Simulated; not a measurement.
# Formation energy of a charged point defect from supercell energies, step by step

A worked calculation. Computed by a small Python program that keeps every step. Command: `OMP_NUM_THREADS=1 python calculate.py 3027773 3027774 out.jsonl formation walk`. One thread of a shared host (Intel(R) Xeon(R) Processor @ 2.30GHz), about 0.01 s of CPU time with the checks. Intermediate numbers are printed to about 5 digits and carried at full precision; extremes and crossings named in words are read from the listed rows.

The host is a compound AB. Making the defect adds n_A = -1, n_B = 0, n_X = 1 atoms to the cell. All total energies are inputs. E_F is counted from the valence-band maximum (VBM); x = 0 is A-rich and x = 1 B-rich growth.

Inputs (values chosen for the exercise, with gap and screening modelled on AlN): gap E_g = 6.04 eV; E_VBM of the host cell = 6.512 eV; potential alignment dV = 0.12 eV; dielectric constant eps = 8.19; cell length L = 18.2 angstrom; mu_A of the pure element = -4.971 eV; formation enthalpy dH of AB = -2.92 eV; growth condition x = 0.83; Fermi level E_F = 2.94 eV; temperature T = 1200 K; site density N_s = 3.8e+22 cm^-3; mu_X of the pure element = -1.975 eV; formation enthalpy of XB = -1.5 eV.

Defect: impurity X on an A site. Supercell lattice: bcc.

charge states q: [1, 0, -1]

E(defect, q) - E(host), in the order of q (eV): [1.096, 8.944, 16.431]

Constants: e^2/(4 pi eps_0) = 14.39964548 eV angstrom; k_B = 8.617333262e-05 eV/K.

## Chemical potentials

dmu_A = x dH and dmu_B = (1 - x) dH, so that dmu_A + dmu_B = dH; mu = mu(element) + dmu. The impurity is held at its solubility limit: dmu_X = min(0, dH(XB) - dmu_B). The reservoir term is sum n_i mu_i.

dmu_A = -2.4236 eV

dmu_B = -0.4964 eV

dmu_X = -1.0036 eV

sum n_i mu_i = 4.416 eV

The competing phase caps mu_X.

## Image-charge corrections

Image-charge correction of a point charge in a neutralising background: E_corr = q^2 alpha e^2/(4 pi eps_0) / (2 eps L), alpha = 2.888462 for a bcc array with L the cube root of the volume.

E_corr (eV): (q=+1) 0.13952, (q=0) 0.00000, (q=-1) 0.13952

## Formation energies at E_F = 0

E_f(q, E_F) = [E(defect, q) - E(host)] - sum n_i mu_i + q (E_VBM + dV + E_F) + E_corr(q).

E_f(q, 0) (eV): (q=+1) 3.4515, (q=0) 4.5280, (q=-1) 5.5225

## Transition levels and the lower envelope

eps(q/q') = [E_f(q', 0) - E_f(q, 0)]/(q - q'). U of state q is eps(q/q-1) - eps(q+1/q). The stable state at each E_F is the lowest line E_f(q, 0) + q E_F.

One-electron levels above the VBM (eV):
```
level   energy  U of the state between this level and the next
(+1/0)  1.0765                                       -0.081962
(0/-1)  0.9945                                               -
```

Stable states:
```
q   from E_F (eV)  to E_F (eV)
+1         0.0000       1.0355
-1         1.0355       6.0400
```

Stable in the gap, from the VBM up: +1, -1. State 0 is never the lowest: its U is negative, so two such centres gain by exchanging an electron.

## The first and the last level

eps(q/q-1) = E_f(q - 1, 0) - E_f(q, 0).

level (+1/0) = 1.0765 eV

level (0/-1) = 0.99452 eV

Caution: the one-electron levels are out of order (negative U): at least one middle charge state is skipped, and the transition past it moves two or more electrons at once.

## Concentrations at the given E_F and T

E_f(q, E_F) = E_f(q, 0) + q E_F. c_q = N_s exp(-E_f(q, E_F)/k_B T), with all degeneracy factors one and no vibrational entropy.

Charge states:
```
q   E_f (eV)  c_q (cm^-3)       share
+1    6.3915   5.4524e-05  1.0067e-16
0     4.5280   3.6561e+03  6.7506e-09
-1    2.5825   5.4160e+11  1.0000e+00
```

lowest formation energy = 2.5825 eV

total concentration = 5.4160e+11 cm^-3

mean charge = -1.00000 e

State -1 holds 100.0 % of the defects.

## Fermi level and growth conditions

Each entry is the lowest E_f over q.

Lowest formation energy (eV):
```
E_F (eV)  stable q  A-rich, x = 0  x = 0.5  B-rich, x = 1
0.000           +1         4.8715   3.4515         3.4515
0.755           +1         5.6265   4.2065         4.2065
1.510           -1         5.4325   4.0125         4.0125
2.265           -1         4.6775   3.2575         3.2575
3.020           -1         3.9225   2.5025         2.5025
3.775           -1         3.1675   1.7475         1.7475
4.530           -1         2.4125   0.9925         0.9925
5.285           -1         1.6575   0.2375         0.2375
6.040           -1         0.9025  -0.5175        -0.5175
```

Going from A-rich to B-rich growth shifts every line by -1.420 eV and moves no transition level. The slope of the envelope is the stable charge, so E_f is highest at E_F = 0.755 eV of those listed, and it falls on both sides: the defect is amphoteric and compensates either doping. Under B-rich growth E_f turns negative for part of the gap, so in equilibrium E_F cannot enter that part.

## What the corrections do to the levels

Levels eps(q/q-1) with the terms q dV and E_corr left out or kept.

Levels above the VBM (eV):
```
level      raw  with alignment  with image charge  with both
(+1/0)  1.3360          1.2160             1.1965     1.0765
(0/-1)  0.9750          0.8550             1.1145     0.9945
```

Alignment moves every level by -dV = -0.120 eV. The image term moves eps(q/q-1) by (1 - 2q) E_corr(1): (+1/0) by -0.140, (0/-1) by +0.140 eV, donor levels down and acceptor levels up. It adds 2 E_corr(1) = 0.279 eV to every U.

Checks made by the program: envelope against a direct minimum on a grid (relative difference below 1e-10).
